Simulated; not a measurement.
Changing the pressure p: gas equilibrium in the Si-H-Cl system over solid silicon: deposition, etching and selectivity. Computed by a small Python program. Command: `OMP_NUM_THREADS=1 python calculate.py 3017104 3017105 out.jsonl sicl sweep`. One thread of a shared host (Intel(R) Xeon(R) Processor @ 2.30GHz), about 0.3 s of CPU time with the checks.

Ideal gas over pure silicon; species H2, HCl, SiCl4, SiHCl3, SiH2Cl2, SiCl2; Cl2 and SiH4 are negligible. Pressures in bar.

Inputs (values chosen for the exercise, modelled on the Si-H-Cl system):
```
quantity                        value  unit
temperature T                    1120     K
source per H2 in the feed y_s  0.0043     -
HCl per H2 in the feed y_h      0.037     -
start: log10 p(HCl)/bar            -3     -
largest number of steps            60     -
```

Silicon source: SiCl4.

dH of formation from Si, H2, Cl2 (kJ/mol): HCl -93.94, SiCl4 -662.1, SiHCl3 -496.1, SiH2Cl2 -326.7, SiCl2 -171.4

dS of formation (J/(mol K)): HCl 5.99, SiCl4 -128, SiHCl3 -102, SiH2Cl2 -90.3, SiCl2 35

Constants: R = 8.314462618 J/(mol K).

Method:
- Per H2: Cl = 4 y_s + y_h, H = 2 + y_h, Si = y_s. Cl/H is conserved; Si/Cl is not.
- K_i = exp[-(dH_i - T dS_i)/(R T)]. Eliminating Cl2 with HCl, a species SiH_a Cl_c has p = K_i K_HCl^(-c) p(HCl)^c p(H2)^((a - c)/2) =: Q_i p(HCl)^c p(H2)^((a - c)/2).
- Two unknowns: for a trial p(HCl), p(H2) follows from the sum of pressures = p; the residual is r = log10[(sum c p)/(2 p(H2) + sum a p)] - log10(Cl/H), the sums running over all species with c chlorine and a hydrogen atoms, HCl included.
- Newton steps in log10 p(HCl) with a backward difference of 1e-6; where no p(H2) fits (a dash) the trial is lowered by 0.5 and later steps stay below it, by halving; the larger root for p(H2) is taken; stop at |r| < 1e-10.
- (Si/Cl) in equilibrium = sum of silicon species/(sum c p). Yield = 1 - (Si/Cl)eq/(Si/Cl)feed: positive for deposition, negative for etching. The feed is at the boundary when y_s/(Cl per H2) equals the equilibrium ratio.

One run for each value:
```
pressure p (bar)  equilibrium yield  Si/Cl in equilibrium  share of chlorine as HCl
0.003                        -0.461                0.1159                    0.6966
0.008                        -0.664                0.1320                    0.6161
0.022                        -0.936                0.1536                    0.5193
0.058                        -1.236                0.1774                    0.4261
0.16                         -1.565                0.2035                    0.3371
0.42                         -1.881                0.2286                    0.2642
1.1                          -2.193                0.2533                    0.2036
3                            -2.512                0.2786                    0.1526
```

Over the rows, equilibrium yield falls from -0.461 to -2.51; Si/Cl in equilibrium rises from 0.116 to 0.279 (exponent d ln y / d ln x 0.13 between the first rows and 0.095 between the last); share of chlorine as HCl falls from 0.697 to 0.153 (exponent d ln y / d ln x -0.13 between the first rows and -0.29 between the last). Deposition from the tetra- and trichloride makes more gas molecules than it uses, so low pressure favours it; 2 HCl + Si = SiCl2 + H2 keeps the number and does not respond.

Caution (all rows): at this temperature surface kinetics limit the rate, and the equilibrium yield only bounds the size of the real one.
